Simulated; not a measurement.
From thickness d back to diffusivity in the melt D: liquidus of a compound AB in a simple-solution melt, liquid-phase epitaxy and vapour pressures. Computed by a small Python program. Command: `OMP_NUM_THREADS=1 python calculate.py 3010577 3010578 out.jsonl liq35 inv`. One thread of a shared host (Intel(R) Xeon(R) Processor @ 2.30GHz), about 0.02 s of CPU time with the checks.

x is the atom fraction of B in the melt. The melt is a simple solution: R T ln gamma_B = W (1 - x)^2, R T ln gamma_A = W x^2, W = a + b T. The solid AB is stoichiometric.

Inputs (values chosen for the exercise, modelled on GaP for the melt):
```
quantity                      value       unit
melting point T_F              1740          K
entropy of fusion S_F            72  J/(mol K)
interaction a                  11.5     kJ/mol
interaction slope b           -20.4  J/(mol K)
saturation temperature T       1389          K
step dT                         5.6          K
cooling rate c                  1.3      K/min
growth time t                   3.3        min
molar volume of the melt V_L   12.1   cm^3/mol
lattice constant a0           5.451   angstrom
melt depth w                    9.6         mm
```

Growth programme: ramp cooling.

Constants: R = 8.314462618 J/(mol K); N_A = 6.02214076e+23 1/mol; k_B = 8.617333262e-05 eV/K.

Method:
- Liquidus (Vieland): f(x) = R T ln[4 x (1 - x)] + 2 W (1/2 - x)^2 + S_F (T_F - T) = 0.
- Newton steps with f' = (1 - 2x)[R T/(x (1 - x)) - 2 W], from the dilute estimate x = (1/4) exp[-(S_F (T_F - T) + W/2)/(R T)]; stop below 1e-13; f under 1e-6 shown as 0.
- dx/dT = -(df/dT)/f', df/dT = R ln[4 x (1 - x)] + 2 b (1/2 - x)^2 - S_F, f' = (1 - 2x)[R T/(x (1 - x)) - 2 W]. Concentrations: C_L = x N_A/V_L in the melt, C_S = 4/a0^3 in the solid; m = dT/dC_L.
- Semi-infinite melt (Hsieh): step d = 2 dT sqrt(D t/pi)/(C_S m); ramp d = (4/3) c sqrt(D/pi) t^(3/2)/(C_S m); supercooling is their sum. A melt of depth w can give at most w (undercooling)/(C_S m).

Task: A run gave the result below. Find the diffusivity in the melt D, known to lie between 4.9e-05 and 8.4e-05 cm^2/s.

thickness d = 2.683057 micrometre

Result:

Each step takes the trial c = (a f_b - b f_a)/(f_b - f_a), f being the result less the target and a, b, c the logarithms of the listed values; c replaces end b, the old b replaces a if the sign of f changed, and otherwise f_a is halved.

Scan of the range:
```
diffusivity in the melt D (cm^2/s)  thickness d (micrometre)
4.90e-05                                             2.53988
5.36e-05                                             2.65643
5.86e-05                                             2.77757
6.42e-05                                             2.90726
7.02e-05                                             3.04007
7.68e-05                                             3.17977
8.40e-05                                             3.32549
```

False position (Illinois rule, in the logarithm of the input) inside the bracket:
```
step        end a        end b        trial  thickness d (micrometre)
1     5.36000e-05  5.86000e-05  5.46612e-05                   2.68260
2     5.86000e-05  5.46612e-05  5.46797e-05                   2.68305
3     5.86000e-05  5.46797e-05  5.46803e-05                   2.68306
4     5.46797e-05  5.46803e-05  5.46800e-05                   2.68306
```

Thickness d rises at every point of a 13-point scan of the range (every second point is shown), so one value fits; it is bracketed by 5.36e-5 and 5.86e-5. The scan shows a pure power law with exponent 0.5000, so scaling from any one row also gives the answer directly. Answer: diffusivity in the melt D = 5.468e-5 cm^2/s.
